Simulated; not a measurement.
Liquidus of a compound AB in a simple-solution melt, liquid-phase epitaxy and vapour pressures: one step, computed by a small program.

x is the atom fraction of B in the melt. The melt is a simple solution: R T ln gamma_B = W (1 - x)^2, R T ln gamma_A = W x^2, W = a + b T. The solid AB is stoichiometric.

Question. Slope of the liquidus. Liquidus (Vieland): f(x) = R T ln[4 x (1 - x)] + 2 W (1/2 - x)^2 + S_F (T_F - T) = 0. dx/dT = -(df/dT)/f', df/dT = R ln[4 x (1 - x)] + 2 b (1/2 - x)^2 - S_F, f' = (1 - 2x)[R T/(x (1 - x)) - 2 W]. Concentrations: C_L = x N_A/V_L in the melt, C_S = 4/a0^3 in the solid; m = dT/dC_L.

Inputs (values chosen for the exercise, modelled on GaP for the melt):

| quantity | value | unit |
|---|---|---|
| entropy of fusion S_F | 71.3 | J/(mol K) |
| interaction slope b | -20.8 | J/(mol K) |
| saturation temperature T | 1103 | K |
| molar volume of the melt V_L | 12.8 | cm^3/mol |
| lattice constant a0 | 5.451 | angstrom |

solubility x = 0.003245540

W = -11.2424 kJ/mol

Constants: R = 8.314462618 J/(mol K); N_A = 6.02214076e+23 1/mol; k_B = 8.617333262e-05 eV/K.

Give: dx/dT; C_L; C_S; slope m; apparent heat of solution k_B T^2 d ln x/dT.

Answer.

dx/dT = 4.1465e-05 1/K

C_L = 1.5270e+20 1/cm^3

C_S = 2.4696e+22 1/cm^3

slope m = 5.1260e-19 K cm^3

apparent heat of solution k_B T^2 d ln x/dT = 1.3394 eV

Timing: the run behind this took 0.05 s of wall time on one thread of Intel Xeon at 2.3 GHz. The host was shared, so the time is rough.
